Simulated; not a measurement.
Changing the pressure p: gas equilibrium in the Si-H-Cl system over solid silicon: deposition, etching and selectivity. Computed by a small Python program. Command: `OMP_NUM_THREADS=1 python calculate.py 3016306 3016307 out.jsonl sicl sweep`. One thread of a shared host (Intel(R) Xeon(R) Processor @ 2.30GHz), about 0.3 s of CPU time with the checks.

Ideal gas over pure silicon; species H2, HCl, SiCl4, SiHCl3, SiH2Cl2, SiCl2; Cl2 and SiH4 are negligible. Pressures in bar.

Inputs (values chosen for the exercise, modelled on the Si-H-Cl system):
```
quantity                        value  unit
temperature T                    1180     K
source per H2 in the feed y_s   0.014     -
HCl per H2 in the feed y_h     0.0049     -
start: log10 p(HCl)/bar            -3     -
largest number of steps            60     -
```

Silicon source: SiH2Cl2.

dH of formation from Si, H2, Cl2 (kJ/mol): HCl -94.4, SiCl4 -656.7, SiHCl3 -496.1, SiH2Cl2 -324.4, SiCl2 -170.3

dS of formation (J/(mol K)): HCl 6.01, SiCl4 -130, SiHCl3 -106, SiH2Cl2 -92.5, SiCl2 36.9

Constants: R = 8.314462618 J/(mol K).

Method:
- Per H2: Cl = 2 y_s + y_h, H = 2 + 2 y_s + y_h, Si = y_s. Cl/H is conserved; Si/Cl is not.
- K_i = exp[-(dH_i - T dS_i)/(R T)]. Eliminating Cl2 with HCl, a species SiH_a Cl_c has p = K_i K_HCl^(-c) p(HCl)^c p(H2)^((a - c)/2) =: Q_i p(HCl)^c p(H2)^((a - c)/2).
- Two unknowns: for a trial p(HCl), p(H2) follows from the sum of pressures = p; the residual is r = log10[(sum c p)/(2 p(H2) + sum a p)] - log10(Cl/H), the sums running over all species with c chlorine and a hydrogen atoms, HCl included.
- Newton steps in log10 p(HCl) with a backward difference of 1e-6; where no p(H2) fits (a dash) the trial is lowered by 0.5 and later steps stay below it, by halving; the larger root for p(H2) is taken; stop at |r| < 1e-10.
- (Si/Cl) in equilibrium = sum of silicon species/(sum c p). Yield = 1 - (Si/Cl)eq/(Si/Cl)feed: positive for deposition, negative for etching. The feed is at the boundary when y_s/(Cl per H2) equals the equilibrium ratio.

One run for each value:
```
pressure p (bar)  equilibrium yield  Si/Cl in equilibrium  share of chlorine as HCl
0.003                        0.8254                0.0743                    0.8475
0.008                        0.8189                0.0771                    0.8361
0.022                        0.8031                0.0838                    0.8086
0.058                        0.7723                0.0969                    0.7566
0.16                         0.7186                0.1197                    0.6708
0.42                         0.6493                0.1492                    0.5689
1.1                          0.5694                0.1832                    0.4627
3                            0.4819                0.2205                    0.3598
```

What does the table show, and why?

Over the rows, equilibrium yield falls from 0.825 to 0.482; Si/Cl in equilibrium rises from 0.0743 to 0.220 (exponent d ln y / d ln x 0.037 between the first rows and 0.18 between the last); share of chlorine as HCl falls from 0.848 to 0.360 (exponent d ln y / d ln x -0.014 between the first rows and -0.25 between the last). Deposition from the tetra- and trichloride makes more gas molecules than it uses, so low pressure favours it; 2 HCl + Si = SiCl2 + H2 keeps the number and does not respond.
